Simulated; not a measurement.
# Charge stability of a double quantum dot, constant-interaction model with a charge sensor: two studies

Capacitance matrix C = [[C1, -Cm], [-Cm, C2]], C1 = G1 + X1 + Cm + L1, C2 = G2 + X2 + Cm + L2. Gate charges n1 = (G1 V1 + X1 V2)/q, n2 = (X2 V1 + G2 V2)/q. The state (N1, N2) has U = (1/2) d^T E d with d = (N1 - n1, N2 - n2) and E = q^2 C^(-1). Leads at 0 V; no tunnel coupling, spin or level spacing. The sensor reads s1 <N1> + s2 <N2>.

Parameters, values chosen for the exercise: gate 1 to dot 1 G1 = 1.4 aF; gate 2 to dot 2 G2 = 2 aF; gate 2 to dot 1 X1 = 0.054 aF; gate 1 to dot 2 X2 = 0.37 aF; between the dots Cm = 2.1 aF; dot 1 to leads and ground L1 = 9.4 aF; dot 2 to leads and ground L2 = 9.3 aF; sensor weight of dot 1 s1 = 0.89; sensor weight of dot 2 s2 = 0.2; temperature T = 4.6 K; voltage of gate 2 V2 = 19.3 mV.

Constants: q = 1.602176634e-19 C, kB = 1.380649e-23 J/K, Vt = kB T/q. Results are converted to the units shown.

Each table varies one quantity; the others keep the values above.

## A scan of gate 1

Thermal means over all states within two electrons of the gate charges.

A scan of gate 1:
```
V1 (mV)    <N1>     <N2>  sensor  N1 of the ground state  N2 of the ground state
50.3     0.4760  0.05634  0.4349                       1                       0
71.4     0.9952  0.01221  0.8882                       1                       0
92.5     0.9999  0.09352  0.9087                       1                       0
114      1.0000  0.53470  0.9969                       1                       1
135      1.0001  0.92367  1.0748                       1                       1
156      1.0044  0.99001  1.0919                       1                       1
177      1.5209  0.95323  1.5443                       1                       1
198      1.9978  0.99082  1.9762                       2                       1
219      2.0000  0.99912  1.9798                       2                       1
240      2.0000  0.99992  1.9800                       2                       1
262      2.0007  0.99999  1.9806                       2                       1
283      2.2361  0.99998  2.1901                       2                       1
304      2.9928  0.99999  2.8636                       3                       1
```

What does the comparison show?

The ground state changes 3 time(s) between the rows listed: (1,0) to (1,1); (1,1) to (2,1); (2,1) to (3,1). Adding to dot 1 moves the sensor by s1 = 0.89, adding to dot 2 by s2 = 0.2, and a shift from dot 2 to dot 1 by 0.690. Far from triple points dot 1 gains an electron about every q/(G1 + X2 Cm/C2) = 110 mV.

## Across the interdot transition

The gate charges are n1 = 0.5000 + x, n2 = 0.5000 - x, a line through the middle of the (1,0)-(0,1) boundary. The detuning is U(0,1) - U(1,0); thermal means over all states within two electrons.

Across the interdot transition:
```
x       detuning (meV)      <N1>      <N2>  sensor
-0.11           -2.282  0.007483    0.9915  0.2050
-0.086          -1.784   0.01901    0.9795  0.2128
-0.057          -1.182   0.06353    0.9345  0.2434
-0.029          -0.602    0.1991    0.7992  0.3370
0                0.000    0.5000    0.5000  0.5450
0.029            0.602    0.8009    0.2008  0.7530
0.057            1.182    0.9365   0.06547  0.8466
0.086            1.784    0.9810   0.02047  0.8772
0.11             2.282    0.9925  0.008495  0.8850
```

Read the table: what changes, and by how much?

<N1> rises from 0.00748 to 0.993 while <N2> falls from 0.992 to 0.00849; their sum stays within 0.0019 of 1. The detuning moves by EC1 + EC2 - 2 ECm = 20.7 meV for each unit of x. The step is broader than a Fermi function of width kB T = 0.396 meV, since (0,0) and (1,1) lie only ECm/2 = 2.4 kB T above the two states at x = 0 and are populated too.

A small program, `OMP_NUM_THREADS=1 python calculate.py 2470110 2470111 out.jsonl`; Intel Xeon 2.30GHz, shared host, one thread, about 0.01 s.
